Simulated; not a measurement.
Changing the time t: diffusion-limited precipitation (Ham) of oxygen in silicon, with curvature and internal gettering. Computed by a small Python program. Command: `OMP_NUM_THREADS=1 python calculate.py 3022051 3022052 out.jsonl oxyprecip sweep`. One thread of a shared host (Intel(R) Xeon(R) Processor @ 2.30GHz), about 0.06 s of CPU time with the checks.

N equal spheres grow from a supersaturated solution; each draws the steady flux of an isolated sphere, and the matrix concentration C falls as they grow.

Inputs (values chosen for the exercise, modelled on interstitial oxygen and iron in Czochralski silicon):

| quantity | value | unit |
|---|---|---|
| oxygen concentration C0 | 6.3e+17 | 1/cm^3 |
| solubility prefactor | 9.9e+22 | 1/cm^3 |
| solubility energy | 1.52 | eV |
| diffusion prefactor | 0.11 | cm^2/s |
| diffusion energy | 2.54 | eV |
| oxygen density in the precipitate C_p | 4.6e+22 | 1/cm^3 |
| interface energy gamma | 0.4 | J/m^2 |
| precipitate density N | 1.9e+08 | 1/cm^3 |
| starting radius r0 | 1.3 | nm |
| temperature T | 1100 | C |

Constants: k_B = 8.617333262e-05 eV/K; k_B = 1.380649e-23 J/K.

Method:
- C* and D are prefactor x exp(-energy/(k_B T)); S = C0/C*; capillary length l = 2 gamma/(C_p k_B T); critical radius r_c = l/ln S (strain ignored).
- Temperatures in kelvin are T(C) + 273.15.
- dr/dt = D (C - C* exp(l/r))/(C_p r), C = C0 - (4 pi/3) N C_p (r^3 - r0^3), integrated adaptively (tolerance 1e-10); oxygen precipitated = C0 - C, its share of the excess = (C0 - C)/(C0 - C*).

One run for each value:

| time t (h) | radius r (nm) | oxygen precipitated (1/cm^3) | share of the excess precipitated |
|---|---|---|---|
| 0.1 | 4.8 | 4.075e+12 | 1.105e-05 |
| 0.3 | 8.8 | 2.500e+13 | 6.777e-05 |
| 1 | 16.7 | 1.697e+14 | 4.600e-04 |
| 3 | 29.4 | 9.303e+14 | 2.522e-03 |
| 10 | 54.1 | 5.804e+15 | 1.573e-02 |
| 30 | 93.0 | 2.944e+16 | 7.981e-02 |
| 100 | 157.5 | 1.430e+17 | 3.876e-01 |
| 300 | 207.5 | 3.271e+17 | 8.868e-01 |
| 1000 | 215.8 | 3.677e+17 | 9.969e-01 |

Over the rows, radius r (nm) rises from 4.84 to 216 (exponent d ln y / d ln x 0.55 between the first rows and 0.032 between the last); oxygen precipitated (1/cm^3) rises from 4.08e12 to 3.68e17 (exponent d ln y / d ln x 1.7 between the first rows and 0.097 between the last); share of the excess precipitated rises from 1.10e-5 to 0.997 (exponent d ln y / d ln x 1.7 between the first rows and 0.097 between the last). At the low end the exponent of radius r is 0.55, close to 0.50: diffusion-limited growth of an isolated sphere.
